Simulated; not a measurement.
# Worked calculation: isotype n-N heterojunction, non-linear Poisson equation by Newton steps, Boltzmann statistics

Computed by a small program: `OMP_NUM_THREADS=1 python calculate.py 2040020 2040021 out.jsonl`, one thread of a shared Intel Xeon 2.30GHz, about 0.02 s for the whole run. Printed values are rounded.

One dimension, material 1 (n-type) at x < 0 and material 2 (n-type) at x > 0. Band edges: Ec = -psi in material 1 and -psi + dEc in material 2, Ev = Ec - Eg. Equilibrium, Fermi level at 0. n = Nc F((EFn - Ec)/Vt), p = Nv F((Ev - EFp)/Vt), with F(eta) = exp(eta) (Boltzmann statistics); full ionisation, no interface charge, classical densities; the doping types are chosen for the exercise. The polarisation charge of real nitride interfaces, of order 1e13 cm^-2, is left out.

Parameters, values chosen for the exercise; band and dielectric values close to those of AlGaN and GaN: temperature T = 300 K; band gap of material 1 Eg1 = 4.02 eV; relative permittivity of material 1 er1 = 9.25; conduction-band density of states of material 1 Nc1 = 3.03e18 cm^-3; valence-band density of states of material 1 Nv1 = 5.89e19 cm^-3; band gap of material 2 Eg2 = 3.45 eV; relative permittivity of material 2 er2 = 9.43; conduction-band density of states of material 2 Nc2 = 2.28e18 cm^-3; valence-band density of states of material 2 Nv2 = 4.66e19 cm^-3; conduction-band offset Ec2 - Ec1 dEc = -0.37 eV; donor density of material 1 N1 = 5.2e15 cm^-3; donor density of material 2 N2 = 2.6e16 cm^-3; bias of side 1 against side 2 V = 0 V.

Constants: q = 1.602176634e-19 C, kB = 1.380649e-23 J/K, Vt = kB T/q, eps0 = 8.8541878128e-14 F/cm where lengths are in cm. Results are converted to the units shown.

## Offsets and end potentials

dEv = Ev1 - Ev2 = Eg2 - Eg1 - dEc. Neutrality of the majority carriers far from the junction: Nc1 F(psi_L/Vt) = N1 and Nc2 F((V + psi_R - dEc)/Vt) = N2. Total bending psi_R - psi_L.

dEv = -0.2 eV
psi_L = -0.164617 V
psi_R = -0.485658 V
psi_R - psi_L = -0.321041 V

The alignment is straddling (type I): dEc and dEv have the same sign.

## Permittivity of the intervals

x, node 0 to 11 (nm): [-706, -318, -136, -49.9, -9.5, 9.5, 31.8, 58.1, 89, 125, 168, 218]

er1 or er2; the interface lies midway in its interval, which gets the series value 2 er1 er2/(er1 + er2).

eps_r, interval 0 to 10: [9.25, 9.25, 9.25, 9.25, 9.33913, 9.43, 9.43, 9.43, 9.43, 9.43, 9.43]

## Couplings between neighbouring nodes

a_i = eps0 eps_r/h_i for the interval from node i to i + 1, with h_i = x_(i+1) - x_i in cm.

coupling a_i, interval 0 to 10 (F/cm^2): [2.11086e-8, 4.50007e-8, 9.51234e-8, 2.02726e-7, 4.35213e-7, 3.74417e-7, 3.17471e-7, 2.70210e-7, 2.31931e-7, 1.94174e-7, 1.66990e-7]

## Starting potential

material, node 0 to 11: [1, 1, 1, 1, 1, 2, 2, 2, 2, 2, 2, 2]

A straight line in x from psi_L to psi_R.

psi at the start, node 0 to 11 (V): [-0.164617, -0.299426, -0.362661, -0.392577, -0.406613, -0.413215, -0.420963, -0.430101, -0.440837, -0.453345, -0.468285, -0.485658]

## Iteration 1: densities, residual and Jacobian diagonal

n_i = Nc F(a_n), a_n = (V - Ec_i)/Vt; p_i = Nv F(a_p), a_p = (Ec_i - Eg)/Vt; rho_i = p_i - n_i + C_i with C = +N1 or +N2; g_i = (n_i + p_i)/Vt. Box widths w_i = (h_(i-1) + h_i)/2 in cm. Residual F_i = a_i (psi_(i+1) - psi_i) - a_(i-1) (psi_i - psi_(i-1)) + q rho_i w_i; Jacobian: a_(i-1) and a_i beside the diagonal, b_i = -a_(i-1) - a_i - q g_i w_i on it. The two end nodes are fixed.

n, node 0 to 11 (cm^-3): [5.2e15, 2.82687e13, 2.44906e12, 7.69922e11, 4.47340e11, 4.28506e17, 3.17537e17, 2.22990e17, 1.47206e17, 9.07403e16, 5.09115e16, 2.6e16]
p, node 0 to 11 (cm^-3): [1.00584e-45, 1.85022e-43, 2.13565e-42, 6.79334e-42, 1.16921e-41, 2.73473e-38, 3.69043e-38, 5.25516e-38, 7.96058e-38, 1.29143e-37, 2.30174e-37, 4.50711e-37]
residual F, node 1 to 10 (C/cm^2): [2.36152e-8, 1.11629e-8, 5.26878e-9, 2.44677e-9, -1.33197e-7, -1.13504e-7, -9.02653e-8, -6.49580e-8, -4.09715e-8, -1.85594e-8]
diagonal b, node 1 to 10 (F/cm^2): [-7.11023e-8, -1.40328e-7, -2.97879e-7, -6.37947e-7, -6.29357e-6, -5.47397e-6, -4.54014e-6, -3.55382e-6, -2.64744e-6, -1.82835e-6]

## Iteration 1: Newton step

Solve the tridiagonal system a_(i-1) d_(i-1) + b_i d_i + a_i d_(i+1) = -F_i for nodes 1 to 10, with d = 0 on fixed nodes. Half of the step is added while the largest |d| exceeds 1.5 Vt, the full step after that.

Newton step d, before damping, node 1 to 10 (V): [0.570020, 0.375874, 0.167480, 0.043732, -0.019531, -0.023392, -0.022779, -0.021199, -0.018220, -0.012086]
psi after iteration 1, node 0 to 11 (V): [-0.164617, -0.014416, -0.174724, -0.308837, -0.384747, -0.422981, -0.432659, -0.441490, -0.451437, -0.462455, -0.474328, -0.485658]

## Iteration 2: densities, residual and Jacobian diagonal

As before.

n, node 0 to 11 (cm^-3): [5.2e15, 1.73486e18, 3.51723e15, 1.96434e13, 1.04226e12, 2.93697e17, 2.01980e17, 1.43533e17, 9.76923e16, 6.37915e16, 4.02995e16, 2.6e16]
p, node 0 to 11 (cm^-3): [1.00584e-45, 3.01485e-48, 1.48706e-45, 2.66264e-43, 5.01829e-42, 3.98999e-38, 5.80180e-38, 8.16434e-38, 1.19953e-37, 1.83700e-37, 2.90785e-37, 4.50711e-37]
residual F, node 1 to 10 (C/cm^2): [-7.90838e-6, -1.92908e-9, 2.61779e-9, 1.22328e-9, -7.55516e-8, -6.76940e-8, -5.37400e-8, -3.82898e-8, -2.36668e-8, -1.02397e-8]
diagonal b, node 1 to 10 (F/cm^2): [-3.06493e-4, -4.32326e-7, -2.98619e-7, -6.37958e-7, -4.56832e-6, -3.73369e-6, -3.13177e-6, -2.52736e-6, -1.98773e-6, -1.52253e-6]

## Iteration 2: Newton step

As before.

Newton step d, before damping, node 1 to 10 (V): [-0.0258039, -0.0075250, -0.0017132, -0.0119056, -0.0194647, -0.0218677, -0.0209955, -0.0187657, -0.0149392, -0.0086307]
psi after iteration 2, node 0 to 11 (V): [-0.164617, -0.040220, -0.182249, -0.310550, -0.396653, -0.442445, -0.454527, -0.462486, -0.470202, -0.477394, -0.482959, -0.485658]

## Course of the Newton iteration

Stop when the largest undamped |d| is below 1e-9 V, or after 80 iterations.

Course of the iteration:
```
iteration  largest |F| (C/cm^2)  largest |d| (V)  at node
1                       1.33e-7            0.570        1
2                       7.91e-6           0.0258        1
3                       2.90e-6           0.0257        1
4                       1.06e-6           0.0254        1
5                       3.86e-7           0.0246        1
6                       1.37e-7           0.0225        1
7                       4.50e-8           0.0175        1
8                       1.20e-8          9.01e-3        1
9                       1.80e-9          1.88e-3        1
10                     6.02e-11          6.73e-5        1
11                     7.37e-14          8.26e-8        1
12                     1.11e-19         1.24e-13        1
```

Converged in 12 iterations. Once the step is below 0.1 Vt, 3 more iteration(s) reach the threshold: near the solution the error is roughly squared each time.

## Band edges, densities and displacement

converged psi, node 0 to 11 (V): [-0.164617, -0.166924, -0.213065, -0.334277, -0.417110, -0.461379, -0.477048, -0.482926, -0.484917, -0.485491, -0.485628, -0.485658]

Ec, Ev, n and p as defined; D = a_k (psi_(k+1) - psi_k) on the interval that holds the interface.

Ec, node 0 to 11 (eV): [0.164617, 0.166924, 0.213065, 0.334277, 0.417110, 0.091379, 0.107048, 0.112926, 0.114917, 0.115491, 0.115628, 0.115658]
Ev, node 0 to 11 (eV): [-3.85538, -3.85308, -3.80694, -3.68572, -3.60289, -3.35862, -3.34295, -3.33707, -3.33508, -3.33451, -3.33437, -3.33434]
n, node 0 to 11 (cm^-3): [5.2e15, 4.75595e15, 7.98203e14, 7.34225e12, 2.98061e11, 6.65017e16, 3.62754e16, 2.88981e16, 2.67556e16, 2.61682e16, 2.60293e16, 2.6e16]
p, node 0 to 11 (cm^-3): [1.00584e-45, 1.09975e-45, 6.55265e-45, 7.12363e-43, 1.75479e-41, 1.76213e-37, 3.23042e-37, 4.05511e-37, 4.37982e-37, 4.47815e-37, 4.50204e-37, 4.50711e-37]
D = -19.2665 nC/cm^2

## Check against the first integral

Exact first integral: on each side D^2/(2 eps0 er) = G, G = q [Vt (nI_j - nI_b) + Vt (pI_j - pI_b) - C (psi_j - psi_b)], with C = +N1 or +N2, b the neutral end of that side, and nI, pI the densities themselves. D is continuous, so er1 G1(psi_j) = er2 G2(psi_j) fixes psi_j. Ends from Nc1 F(psi_L/Vt) = N1 and Nc2 F((V + psi_R - dEc)/Vt) = N2. D is counted positive when psi rises towards material 2.

psi_j = -0.447133 V
D = -18.7155 nC/cm^2
psi_j - psi_L = -0.282516 V
psi_R - psi_j = -0.0385244 V
Ec1 - EFn at the interface = 0.447133 eV
Ec2 - EFn at the interface = 0.0771332 eV

Material 1 takes 88.0 % of the bending. The 12-node mesh gave D = -19.27 nC/cm^2, 2.9 % above the exact value in size.
